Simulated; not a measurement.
Inside a calculation. Model: thermodynamics of metal silicides: hull, first phase, silicon consumed, nucleation and stability against SiO2. Computed by a small Python program that keeps every step. Command: `OMP_NUM_THREADS=1 python calculate.py 3031333 3031334 out.jsonl silphase walk`. One thread of a shared host (Intel(R) Xeon(R) Processor @ 2.30GHz), about 0.01 s of CPU time with the checks. Intermediate numbers are printed to about 5 digits and carried at full precision; extremes and crossings named in words are read from the listed rows.

Entropies of formation of the solids are neglected, so heats stand for free energies. Si fractions: M5Si3 0.3750, MSi 0.5000, MSi2 0.6667.

Inputs (values chosen for the exercise, of the order of those of titanium silicides for heats and volumes only):

| quantity | value | unit |
|---|---|---|
| heat of formation of M5Si3 | -70 | kJ/mol atoms |
| heat of formation of MSi | -66.6 | kJ/mol atoms |
| heat of formation of MSi2 | -45.8 | kJ/mol atoms |
| molar volume of M | 10.64 | cm^3/mol |
| molar volume of Si | 12.06 | cm^3/mol |
| Si fraction x_e at the lowest liquidus | 0.5 | - |
| metal thickness t | 20 | nm |
| silicon available t_Si | 49 | nm |
| change of interface energy gamma | 0.27 | J/m^2 |
| temperature T | 975 | K |
| dG of SiO2 at 900 K per mole of O2 | -750 | kJ/mol |
| dG of the oxide of M at 900 K per mole of O2 | -794 | kJ/mol |

Phases: M5Si3, MSi, MSi2.

volumes of the three phases per mole of M (cm^3/mol): 15.2  18.3  26.3

resistivities of the three phases (microohm cm): 40  24  27

Constants: e = 1.602176634e-19 C; k_B = 8.617333262e-05 eV/K.

## Which phases are stable

A phase is stable if it lies below every straight line between a phase on its left and one on its right (M and Si at zero). Distance = its heat less the lowest such line, negative for a stable phase.

distance to the lowest tie line (kJ/mol atoms): M5Si3 -20.050, MSi -6.971, MSi2 -1.400

All three are stable.

## First phase

Effective heat of formation: at the interface the mixture has the Si fraction x_e; the limiting element scales the heat, H_eff = H x_e/x if x_e < x, H (1 - x_e)/(1 - x) otherwise. The rule names the most negative as the first phase; its restriction to congruently melting phases is left out here.

H_eff (kJ/mol atoms): M5Si3 -56.00, MSi -66.60, MSi2 -34.35

most negative H_eff = -66.6 kJ/mol atoms

The rule picks MSi, ahead of M5Si3 by 10.6 kJ/mol; it is not the phase with the most negative heat itself. The rule is empirical and ignores nucleation barriers.

## Thickness, silicon consumed, volume change, sheet resistance

Per phase M_a Si_b, for ample silicon (not limited to t_Si): silicide thickness = t V/V_M; silicon consumed = t (b/a) V_Si/V_M; net volume change = V/(V_M + (b/a) V_Si) - 1; the top surface lies (silicide thickness - silicon consumed) above the old interface; sheet resistance = resistivity/thickness.

Films:

| phase | thickness (nm) | Si consumed (nm) | volume change (%) | top above old interface (nm) | sheet resistance (ohm) |
|---|---|---|---|---|---|
| M5Si3 | 28.571 | 13.602 | -14.970 | 14.970 | 14.000 |
| MSi | 34.398 | 22.669 | -19.383 | 11.729 | 6.977 |
| MSi2 | 49.436 | 45.338 | -24.338 | 4.098 | 5.462 |

silicon consumed by MSi = 22.669 nm

sheet resistance of MSi = 6.9770 ohm

For a given sheet resistance the silicon consumed goes as resistivity x (b/a)/V: M5Si3 1.58, MSi 1.31, MSi2 2.05. It is least for MSi, which matters on shallow junctions and thin silicon. All three reactions shrink the total volume.

## End state on a thin silicon layer

Overall Si fraction x0 = (t_Si/V_Si)/(t_Si/V_Si + t/V_M). In equilibrium the two stable phases that bracket x0 share the atoms by the lever rule.

overall Si fraction x0 = 0.68370

End state: MSi2 + Si

share of atoms in the Si-richer phase = 0.051091

## Nucleation of MSi2 from MSi and Si

Where free silicon remains, MSi + Si -> MSi2 gains dH = 3 H(MSi2) - 2 H(MSi) per mole of M; per volume dG = |dH|/V(MSi2); r* = 2 gamma/dG, W* = 16 pi gamma^3/(3 dG^2). For comparison the same with MSi forming from the elements, 2 |H(MSi)|/V(MSi).

dH of the reaction = -4.2 kJ/mol M

driving force = 0.15970 kJ/cm^3

critical radius = 3.3814 nm

barrier W* = 80.713 eV

W*/(k_B T) = 960.65

barrier for MSi from the elements = 0.038853 eV

The barrier is 2100 times that of MSi from the elements, since little energy is left to gain: homogeneous nucleation is out of reach, and only sites that cut the interface energy (grain boundaries, triple junctions) can start it.

## Metal on SiO2

Per mole of O2: M + SiO2 -> oxide of M + (1/b) M_a Si_b has dG = G(oxide of M) - G(SiO2) + ((a + b)/b) H for each silicide; without silicide the last term is absent.

dG without silicide = -44 kJ/mol O2

dG with silicide (kJ/mol O2): M5Si3 -230.67, MSi -177.20, MSi2 -112.70

lowest dG = -230.67 kJ/mol O2

The metal reduces SiO2 even without forming a silicide.

## First phase against the interface composition

The formulas are those given above.

H_eff (kJ/mol atoms):

| x_e | M5Si3 | MSi | MSi2 | first phase |
|---|---|---|---|---|
| 0.10 | -18.667 | -13.320 | -6.870 | M5Si3 |
| 0.20 | -37.333 | -26.640 | -13.740 | M5Si3 |
| 0.30 | -56.000 | -39.960 | -20.610 | M5Si3 |
| 0.36 | -67.200 | -47.952 | -24.732 | M5Si3 |
| 0.42 | -64.960 | -55.944 | -28.854 | M5Si3 |
| 0.48 | -58.240 | -63.936 | -32.976 | MSi |
| 0.54 | -51.520 | -61.272 | -37.098 | MSi |
| 0.60 | -44.800 | -53.280 | -41.220 | MSi |
| 0.66 | -38.080 | -45.288 | -45.342 | MSi2 |
| 0.75 | -28.000 | -33.300 | -34.350 | MSi2 |

Each phase is a triangle with its apex at its own composition. In order of x_e the first phase is M5Si3, then MSi, then MSi2. On either side of all three the ranking is that of H/x (Si-poor) or H/(1 - x) (Si-rich).

Checks made by the program: conservation of silicon atoms (relative difference below 1e-10).
